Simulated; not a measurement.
Comparisons within one model: virtual-crystal alloy A(1-x)B(x) in sp3s* tight binding. A value that a table varies takes the place of the one given here.

sp3s* tight binding, nearest neighbours only: anion (a) at 0, cation (c) at a/4 (1,1,1), orbitals s, px, py, pz, s* on each; k in units of 2 pi/a. With phases e_j = exp(i (pi/2) k.n_j) for n = (1,1,1), (1,-1,-1), (-1,1,-1), (-1,-1,1): g0 = (e1+e2+e3+e4)/4, g1 = (e1+e2-e3-e4)/4, g2 = (e1-e2+e3-e4)/4, g3 = (e1-e2-e3+e4)/4. The diagonal holds the levels Esa, Epa, Exa (s*) and Esc, Epc, Exc. Anion-cation block: <sa|sc> = Vss g0; <sa|xc> = Vsapc g1; <xa|sc> = -Vscpa g1; <xa|xc> = Vxx g0; <xa|yc> = <ya|xc> = Vxy g3, <xa|zc> = <za|xc> = Vxy g2, <ya|zc> = <za|yc> = Vxy g1; <s*a|xc> = Vxapc g1; <xa|s*c> = -Vpaxc g1; y and z take g2 and g3 in place of g1; s-s* and s*-s* vanish.

Virtual crystal: a(x) = (1 - x) aA + x aB (Vegard); the six levels are averaged linearly; the seven couplings follow Harrison's rule, V(x) a(x)^2 = (1 - x) V_A aA^2 + x V_B aB^2. No spin-orbit coupling and no disorder. Gaps are measured from the top of the valence band at Gamma; the Delta value is the minimum on (kx,0,0) for kx from 0.5 to 1.

Parameters, chosen for this exercise (A near a published set for GaAs, B for AlAs; such sets place X and L only to about 0.5 eV; shifted at random, so the results belong to these values and not to a real crystal):
- aA = 5.649 angstrom (lattice constant of A)
- aB = 5.662 angstrom (of B)
- pA = (-8.316, 1.039, -2.654, 3.678, 8.623, 6.721, -6.434, 1.954, 5.078, 4.482, 5.792, 4.833, 4.827) eV (order Esa, Epa, Esc, Epc, Exa, Exc, Vss, Vxx, Vxy, Vsapc, Vscpa, Vxapc, Vpaxc)
- pB = (-7.552, 0.986, -1.162, 3.584, 7.497, 6.721, -6.667, 1.871, 4.305, 5.113, 5.516, 4.517, 4.991) eV (the same for B)
- x = 0.15 (fraction of B)

## Gaps across the alloy

Bowing b from E(x) = (1 - x) E(0) + x E(1) - b x (1 - x), taken at x = 0.5.

Gaps (eV):

| x | a (angstrom) | Gamma | Delta | L |
|---|---|---|---|---|
| 0.000 | 5.6490 | 1.5436 | 2.0564 | 1.6967 |
| 0.125 | 5.6506 | 1.7289 | 2.0882 | 1.8224 |
| 0.250 | 5.6523 | 1.9143 | 2.1198 | 1.9475 |
| 0.375 | 5.6539 | 2.0998 | 2.1510 | 2.0720 |
| 0.500 | 5.6555 | 2.2854 | 2.1800 | 2.1957 |
| 0.625 | 5.6571 | 2.4711 | 2.2055 | 2.3184 |
| 0.750 | 5.6588 | 2.6569 | 2.2283 | 2.4397 |
| 0.875 | 5.6604 | 2.8428 | 2.2489 | 2.5591 |
| 1.000 | 5.6620 | 3.0288 | 2.2676 | 2.6758 |

bowing (eV): Gamma 0.003, Delta -0.072, L -0.038

The lowest valley changes from Gamma to L near x = 0.32 and from L to the Delta line near x = 0.48 (linear estimate between rows). The bowing is +0.003 (Gamma), -0.072 (Delta) and -0.038 eV (L); a positive value means that the gap sags below the straight line. The virtual crystal leaves out the part of the bowing that comes from disorder and bond relaxation, and this model places the Delta and L valleys only roughly, so crossings, or their absence, can differ from those of the real alloy.

## Two ways to average the couplings

The gaps with the 1/a^2 rule and with a plain linear average of all thirteen parameters.

Gaps (eV):

| x | Gamma | Delta | L | Gamma, linear | Delta, linear | L, linear |
|---|---|---|---|---|---|---|
| 0.10 | 1.6918 | 2.0819 | 1.7972 | 1.6917 | 2.0817 | 1.7971 |
| 0.25 | 1.9143 | 2.1198 | 1.9475 | 1.9141 | 2.1193 | 1.9472 |
| 0.50 | 2.2854 | 2.1800 | 2.1957 | 2.2852 | 2.1795 | 2.1953 |
| 0.75 | 2.6569 | 2.2283 | 2.4397 | 2.6567 | 2.2280 | 2.4394 |
| 0.90 | 2.8800 | 2.2527 | 2.5827 | 2.8799 | 2.2526 | 2.5825 |

At x = 0.5 the two rules differ by +0.2 (Gamma), +0.5 (Delta) and +0.4 meV (L), with lattice constants 0.23 % apart: the rule hardly matters for a nearly matched pair.

## Composition and lattice constants

Gaps of the alloy. Each row changes one parameter from the base and keeps the others.

Results:

| case | gap Gamma (eV) | gap Delta (eV) | gap L (eV) | kx of the Delta minimum |
|---|---|---|---|---|
| base | 1.7659 | 2.0946 | 1.8474 | 1.000 |
| x = 0.1 | 1.6918 | 2.0819 | 1.7972 | 1.000 |
| aA = 5.536 angstrom | 1.7672 | 2.0973 | 1.8495 | 1.000 |
| aB = 5.549 angstrom | 1.7655 | 2.0919 | 1.8458 | 1.000 |

The largest shifts from the base row, up to three for each result and ties (the steps differ in size, so this ranks the rows, not the parameters). gap Gamma (eV): x -0.0741, aA +0.0012, aB -0.0004. gap Delta (eV): x -0.0127, aA +0.0027, aB -0.0026. gap L (eV): x -0.0502, aA +0.0021, aB -0.0016. kx of the Delta minimum: unchanged at the printed digits by x, aA and aB. The lattice constants enter only through the weights of the couplings.

Run: a small program, `OMP_NUM_THREADS=1 python calculate.py 1481340 1481341 out.jsonl`; Intel(R) Xeon(R) Processor @ 2.30GHz, one thread, shared host; about 0.05 s of CPU time with all checks.
